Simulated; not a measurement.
# Silicon, its oxide and volatile SiO: active and passive oxidation, oxide removal in vacuum and hydrogen, step by step

A worked calculation. Computed by a small Python program that keeps every step. Command: `OMP_NUM_THREADS=1 python calculate.py 3009374 3009375 out.jsonl sioeq walk`. One thread of a shared host (Intel(R) Xeon(R) Processor @ 2.30GHz), about 0.01 s of CPU time with the checks. Intermediate numbers are printed to about 6 digits and carried at full precision; extremes and crossings named in words are read from the listed rows.

Ideal gases, pure solids, standard pressure 1e5 Pa; N_Si = 49.9 atoms/nm^3, N_ox = 22.1 SiO2/nm^3, masses SiO 44.085 u and O2 31.998 u.

Inputs (values chosen for the exercise, modelled on the Si-O-H system):
```
quantity,value,unit
dH of Si + SiO2 -> 2 SiO(g),694.2,kJ/mol
dS of Si + SiO2 -> 2 SiO(g),330,J/(mol K)
temperature T,1020,K
total pressure p,5000,Pa
oxidant fraction y,0.1,ppm
gas diffusivity of the oxidant at 273 K and 1e5 Pa,0.17,cm^2/s
diffusivity ratio D(SiO)/D(oxidant),0.56,-
boundary layer delta,0.57,cm
oxide thickness d,3,nm
evaporation coefficient alpha of SiO,0.089,-
```

Ambient: O2 in an inert gas.

Constants: R = 8.314462618 J/(mol K); u = 1.6605390666e-27 kg; k_B = 1.380649e-23 J/K; e = 1.602176634e-19 C; N_A = 6.02214076e+23 1/mol.

## SiO pressure over Si and SiO2

At the Si/SiO2 contact p_eq(SiO) = 1e5 Pa x exp[-(dH - T dS)/(2 R T)]. Free evaporation: flux = alpha p_eq/sqrt(2 pi M k_B T); two SiO remove one SiO2, so the oxide thins at flux/(2 N_ox).

p_eq(SiO) = 6.97836e-05 Pa

evaporation flux = 0.0771688 1/(nm^2 s)

thinning rate = 0.00174590 nm/s

time to remove the oxide in vacuum = 1718.31 s

p_eq rises a decade for each 57 K. Caution: real oxides go by voids that nucleate and spread, which takes longer than uniform thinning.

## Active or passive

At the Si/SiO2 contact p_eq(SiO) = 1e5 Pa x exp[-(dH - T dS)/(2 R T)]. Wagner's model: across one boundary layer the oxidant flows in and SiO out, 2 Si + O2 -> 2 SiO, so p_SiO(surface) = 2 p_ox/ratio of diffusivities. Oxide forms when this reaches p_eq: p_c = (1/2) [D(SiO)/D(ox)] p_eq. D = D0 (T/273)^1.75 (1e5/p); etch rate when active = 2 D p_ox/(delta k_B T N_Si). The oxidant pressure at the surface is taken as zero. p_ox = y p.

oxidant pressure p_ox = 5.00e-04 Pa

critical pressure p_c = 1.95394e-05 Pa

p_ox/p_c = 25.5893

etch rate at min(p_ox, p_c) = 0.00199838 nm/min

temperature above which the surface stays bare = 1107.75 K

Passive: oxide covers the surface; the rate given is the largest active one, reached just below p_c.

## Removing the oxide in this ambient

The net loss of SiO is the evaporation flux alpha p_eq/sqrt(2 pi M k_B T) in series with diffusion, D(SiO) p_eq/(delta k_B T) with D(SiO) = ratio x D0 (T/273)^1.75 (1e5/p), less the oxidant supply, p_ox/p_c times that diffusion flux; time = 2 N_ox d/flux; none if the net flux is not positive (shown as 0).

net flux of SiO = 0 1/(nm^2 s)

bake time = 0 s

The oxide cannot be removed at this T.

## The boundary against temperature

The formulas are those given above.

Boundary:
```
T (K),p_eq(SiO) (Pa),p_c (Pa),p_c/p (ppm),"largest etch rate, at p_ox = p_c (nm/min)",state at p_ox
973,9.66398e-06,2.70592e-06,5.41183e-04,2.67126e-04,passive
1048,2.08282e-04,5.83191e-05,1.16638e-02,6.08693e-03,passive
1123,2.97874e-03,8.34048e-04,1.66810e-01,9.16838e-02,active
1198,3.05316e-02,8.54885e-03,1.70977e+00,9.86432e-01,active
1273,2.37888e-01,6.66085e-02,1.33217e+01,8.04392e+00,active
1348,1.47495e+00,4.12986e-01,8.25973e+01,5.20619e+01,active
1423,7.54493e+00,2.11258e+00,4.22516e+02,2.77354e+02,active
1498,3.27756e+01,9.17716e+00,1.83543e+03,1.25216e+03,active
```

From 973 to 1498 K the tolerated oxidant rises by 6.5 decades, with the slope dH/2 = 3.60 eV. The given ambient is active in 6 of the eight rows. At 973 K a bare surface needs under 2.7e-6 Pa of oxidant, which is why cool epitaxy needs ultraclean gas, low pressure or high vacuum.

Checks made by the program: van 't Hoff slope (relative difference below 1e-10).
